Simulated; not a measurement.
# Changing the anneal temperature T

Model: hydrogen passivation and dissociation of interface defects with a spread of activation energies. Computed by a small Python program. Command: `OMP_NUM_THREADS=1 python calculate.py 3028759 3028760 out.jsonl passivation sweep`. One thread of a shared host (Intel(R) Xeon(R) Processor @ 2.30GHz), about 0.01 s of CPU time with the checks.

All defects start passivated and lose hydrogen by HP -> P + H; no hydrogen is supplied. Activation energies are normally distributed.

Inputs (values chosen for the exercise, close to those used for dangling bonds at Si/SiO2):

| quantity | value | unit |
|---|---|---|
| defect density N_0 | 1.3e+12 | cm^-2 |
| mean dissociation energy E_d | 2.9 | eV |
| spread s_d | 0.095 | eV |
| prefactor k_d0 | 1.6e+13 | 1/s |
| anneal time t | 370 | s |

Ambient: vacuum.

Constants: k_B = 8.617333262e-05 eV/K.

Method. b = k_d0 exp(-E_d/k_B T); the active share of one kind of site is 1 - exp(-b t). Full average: z from -5 to 5 in steps of 0.125 with normalised weights exp(-z^2/2), energy = mean + spread x z.

One run for each value:

| anneal temperature T (K) | active share | active share, single energy | dissociation rate b (1/s) |
|---|---|---|---|
| 620 | 7.6824e-08 | 1.5819e-08 | 4.2753e-11 |
| 700 | 2.7018e-05 | 7.8206e-06 | 2.1137e-08 |
| 770 | 1.7124e-03 | 6.1831e-04 | 1.6716e-06 |
| 850 | 7.4041e-02 | 3.7119e-02 | 1.0223e-04 |
| 920 | 5.4952e-01 | 5.3664e-01 | 2.0790e-03 |
| 1000 | 9.8401e-01 | 1.0000e+00 | 3.8794e-02 |
| 1100 | 1.0000e+00 | 1.0000e+00 | 8.2686e-01 |
| 1200 | 1.0000e+00 | 1.0000e+00 | 1.0584e+01 |

Describe the trends.

Over the rows, active share rises from 7.68e-8 to 1.00; active share, single energy rises from 1.58e-8 to 1.00, flat over part of the range; dissociation rate b (1/s) rises from 4.28e-11 to 10.6 (exponent d ln y / d ln x 51 between the first rows and 29 between the last).  Left out: 470, 550 (the active share is below the resolution of the grid).
